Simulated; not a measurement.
Self-consistent Fermi level with native defects, at growth and after a quench: one step, computed by a small program. Command: `OMP_NUM_THREADS=1 python calculate.py 3023749 3023750 out.jsonl scfermi walk`. One thread of a shared host (Intel(R) Xeon(R) Processor @ 2.30GHz), about 0.06 s of CPU time with the checks.

Energies are counted from the top of the valence band (VBM); when the gap shrinks with temperature the conduction band moves and the levels stay. D and A draw on one reservoir with opposite signs, as the two vacancies of a compound do.

Task: Formation energies at E_F = 0. E_f(D, 0) = input + s and E_f(A, 0) = input - s; E_f(q, E_F = 0) follows from the levels, eps(q/q-1) = E_f(q - 1) - E_f(q) at E_F = 0.

Inputs (values chosen for the exercise, with bands modelled on GaP): E_f of the neutral native donor D = 1.589 eV; E_f of the neutral native acceptor A = 4.109 eV; shift s of the chemical potential = 0.059 eV.

Added shallow dopant: none.

levels of D above the VBM, most positive state first (eV): [1.17, 1.62]

levels of A above the VBM, (0/-1) first (eV): [0.165, 0.545, 1.08]

Give: E_f(q, E_F = 0).

Result:

E_f(q, E_F = 0) (eV): D(+2) -1.142, D(+1) 0.028, D(0) 1.648, A(0) 4.050, A(-1) 4.215, A(-2) 4.760, A(-3) 5.840
